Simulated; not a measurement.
Sublimation growth of silicon carbide: vapour species, transport through an inert gas, growth rate and heat balance: one step, computed by a small program. Command: `OMP_NUM_THREADS=1 python calculate.py 3120955 3120956 out.jsonl pvt walk`. One thread of a shared host (Intel(R) Xeon(R) Processor @ 2.30GHz), about 0.01 s of CPU time with the checks.

One-dimensional transport from source to seed; both surfaces are in equilibrium with SiC and carbon. Silicon is in excess in the vapour, so the carbon flux sets the growth. Molar volume of SiC 12.47 cm^3/mol; masses 28.09, 68.18 and 52.11 g/mol for Si, Si2C and SiC2.

Problem. Transport and growth rate. log10(p_i/Pa) = A_i - B_i/T. D = D0 (T_m/273)^n (1e5/p) at the mean temperature T_m. Flux of species i: J_i = (p_source - p_seed)/(R_d + R_i), R_d = k_B T_m L/D, R_i = 2 sqrt(2 pi m_i k_B T_m)/alpha for the two surfaces. Growth rate = (J_Si2C + 2 J_SiC2) V_m/N_A. Excess silicon = (J_Si + 2 J_Si2C + J_SiC2)/(J_Si2C + 2 J_SiC2) - 1.

Inputs (values chosen for the exercise, of the order of those over SiC in contact with graphite):

| quantity | value | unit |
|---|---|---|
| A(Si) | 12.8 | - |
| B(Si) | 27510 | K |
| A(Si2C) | 14.93 | - |
| B(Si2C) | 34220 | K |
| A(SiC2) | 15.06 | - |
| B(SiC2) | 34070 | K |
| seed temperature T | 2300 | K |
| source less seed temperature | 82 | K |
| gap L | 4.3 | cm |
| inert gas pressure p | 510 | Pa |
| diffusivity at 273 K and 1e5 Pa | 0.12 | cm^2/s |
| temperature exponent of D | 1.83 | - |
| sticking coefficient alpha | 0.55 | - |
| boule length | 3.4 | cm |

Constants: k_B = 1.380649e-23 J/K; u = 1.6605390666e-27 kg; N_A = 6.02214076e+23 1/mol.

Give: D; R_d/R_i for SiC2; fluxes; growth rate; excess silicon per SiC grown; time for the boule at this rate.

Solution.

D = 1201 cm^2/s

R_d/R_i for SiC2 = 24.01

fluxes (1/(cm^2 s)): Si 9.150e+16, Si2C 2.092e+16, SiC2 3.274e+16

growth rate = 0.06441 mm/h

excess silicon per SiC grown = 0.9222

time for the boule at this rate = 527.9 h

Diffusion through the gas limits the rate. These fluxes carry 0.92 silicon atoms per SiC beyond what growth needs; they must escape or react with the walls, and the source is left rich in carbon.
